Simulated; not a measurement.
# Changing the HCl per H2 in the feed y_h

Model: gas equilibrium in the Si-H-Cl system over solid silicon: deposition, etching and selectivity. Computed by a small Python program. Command: `OMP_NUM_THREADS=1 python calculate.py 3018045 3018046 out.jsonl sicl sweep`. One thread of a shared host (Intel(R) Xeon(R) Processor @ 2.30GHz), about 0.3 s of CPU time with the checks.

Ideal gas over pure silicon; species H2, HCl, SiCl4, SiHCl3, SiH2Cl2, SiCl2; Cl2 and SiH4 are negligible. Pressures in bar.

Inputs (values chosen for the exercise, modelled on the Si-H-Cl system): temperature T = 1300 K; pressure p = 0.03 bar; source per H2 in the feed y_s = 0.03; start: log10 p(HCl)/bar = -3; largest number of steps = 60.

Silicon source: SiHCl3.

dH of formation from Si, H2, Cl2 (kJ/mol): HCl -94.35, SiCl4 -657.9, SiHCl3 -495.4, SiH2Cl2 -324.5, SiCl2 -170.3

dS of formation (J/(mol K)): HCl 6.15, SiCl4 -124, SiHCl3 -105, SiH2Cl2 -89.9, SiCl2 35.9

Constants: R = 8.314462618 J/(mol K).

Method:
- Per H2: Cl = 3 y_s + y_h, H = 2 + 1 y_s + y_h, Si = y_s. Cl/H is conserved; Si/Cl is not.
- K_i = exp[-(dH_i - T dS_i)/(R T)]. Eliminating Cl2 with HCl, a species SiH_a Cl_c has p = K_i K_HCl^(-c) p(HCl)^c p(H2)^((a - c)/2) =: Q_i p(HCl)^c p(H2)^((a - c)/2).
- Two unknowns: for a trial p(HCl), p(H2) follows from the sum of pressures = p; the residual is r = log10[(sum c p)/(2 p(H2) + sum a p)] - log10(Cl/H), the sums running over all species with c chlorine and a hydrogen atoms, HCl included.
- Newton steps in log10 p(HCl) with a backward difference of 1e-6; where no p(H2) fits (a dash) the trial is lowered by 0.5 and later steps stay below it, by halving; the larger root for p(H2) is taken; stop at |r| < 1e-10.
- (Si/Cl) in equilibrium = sum of silicon species/(sum c p). Yield = 1 - (Si/Cl)eq/(Si/Cl)feed: positive for deposition, negative for etching. The feed is at the boundary when y_s/(Cl per H2) equals the equilibrium ratio.

One run for each value:
```
HCl per H2 in the feed y_h  equilibrium yield  Si/Cl in equilibrium  Si/Cl in the feed  share of chlorine as HCl
0.0060                                  0.506                0.1544             0.3125                    0.6523
0.0098                                  0.477                0.1574             0.3006                    0.6442
0.0160                                  0.428                0.1619             0.2830                    0.6316
0.0420                                  0.217                0.1781             0.2273                    0.5846
0.0690                                 -0.013                0.1910             0.1887                    0.5444
0.1100                                 -0.372                0.2058             0.1500                    0.4957
0.1800                                 -1.003                0.2226             0.1111                    0.4350
0.3000                                 -2.109                0.2392             0.0769                    0.3683
```

Give the missing row, HCl per H2 in the feed y_h = 0.0260.

Computed row:
```
HCl per H2 in the feed y_h  equilibrium yield  Si/Cl in equilibrium  Si/Cl in the feed  share of chlorine as HCl
0.0260                                  0.348                0.1686             0.2586                    0.6124
```

Interpolating between the two neighbouring rows (the first column on a logarithmic scale, the others too where they are positive) misses most in equilibrium yield, by 13 %. Over the rows, equilibrium yield falls from 0.506 to -2.11; Si/Cl in equilibrium rises from 0.154 to 0.239 (exponent d ln y / d ln x 0.039 between the first rows and 0.14 between the last); Si/Cl in the feed falls from 0.312 to 0.0769 (exponent d ln y / d ln x -0.079 between the first rows and -0.72 between the last). Added HCl lowers Si/Cl of the feed, which meets that of the equilibrium between y_h = 0.042 and 0.069, the boundary between growth and etching.
